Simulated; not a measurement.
Changing the pressure p: gas equilibrium in the Si-H-Cl system over solid silicon: deposition, etching and selectivity. Computed by a small Python program. Command: `OMP_NUM_THREADS=1 python calculate.py 3023307 3023308 out.jsonl sicl sweep`. One thread of a shared host (Intel(R) Xeon(R) Processor @ 2.30GHz), about 0.4 s of CPU time with the checks.

Ideal gas over pure silicon; species H2, HCl, SiCl4, SiHCl3, SiH2Cl2, SiCl2; Cl2 and SiH4 are negligible. Pressures in bar.

Inputs (values chosen for the exercise, modelled on the Si-H-Cl system): temperature T = 1470 K; source per H2 in the feed y_s = 0.24; HCl per H2 in the feed y_h = 0.014; start: log10 p(HCl)/bar = -1.5; largest number of steps = 60.

Silicon source: SiH2Cl2.

dH of formation from Si, H2, Cl2 (kJ/mol): HCl -93.98, SiCl4 -661.7, SiHCl3 -498.7, SiH2Cl2 -325.7, SiCl2 -171.2

dS of formation (J/(mol K)): HCl 6.17, SiCl4 -130, SiHCl3 -101, SiH2Cl2 -89.7, SiCl2 36.6

Constants: R = 8.314462618 J/(mol K).

Method:
- Per H2: Cl = 2 y_s + y_h, H = 2 + 2 y_s + y_h, Si = y_s. Cl/H is conserved; Si/Cl is not.
- K_i = exp[-(dH_i - T dS_i)/(R T)]. Eliminating Cl2 with HCl, a species SiH_a Cl_c has p = K_i K_HCl^(-c) p(HCl)^c p(H2)^((a - c)/2) =: Q_i p(HCl)^c p(H2)^((a - c)/2).
- Two unknowns: for a trial p(HCl), p(H2) follows from the sum of pressures = p; the residual is r = log10[(sum c p)/(2 p(H2) + sum a p)] - log10(Cl/H), the sums running over all species with c chlorine and a hydrogen atoms, HCl included.
- Newton steps in log10 p(HCl) with a backward difference of 1e-6; where no p(H2) fits (a dash) the trial is lowered by 0.5 and later steps stay below it, by halving; the larger root for p(H2) is taken; stop at |r| < 1e-10.
- (Si/Cl) in equilibrium = sum of silicon species/(sum c p). Yield = 1 - (Si/Cl)eq/(Si/Cl)feed: positive for deposition, negative for etching. The feed is at the boundary when y_s/(Cl per H2) equals the equilibrium ratio.

One run for each value:
```
pressure p (bar)  equilibrium yield  Si/Cl in equilibrium  share of chlorine as HCl
0.003                       0.37215               0.30503                   0.38824
0.008                       0.37329               0.30447                   0.38657
0.022                       0.37628               0.30302                   0.38212
0.058                       0.38281               0.29985                   0.37187
0.16                        0.39542               0.29372                   0.34930
0.42                        0.41053               0.28638                   0.31309
1.1                         0.42053               0.28153                   0.26580
3                           0.41801               0.28275                   0.21308
```

Over the rows, equilibrium yield goes from 0.372 through a maximum among these rows, 0.421 at 1.10, to 0.418; Si/Cl in equilibrium goes from 0.305 through a minimum among these rows, 0.282 at 1.10, to 0.283; share of chlorine as HCl falls from 0.388 to 0.213 (exponent d ln y / d ln x -0.0044 between the first rows and -0.22 between the last).

Extremes, crossings and ranges named in words are read from the listed rows.
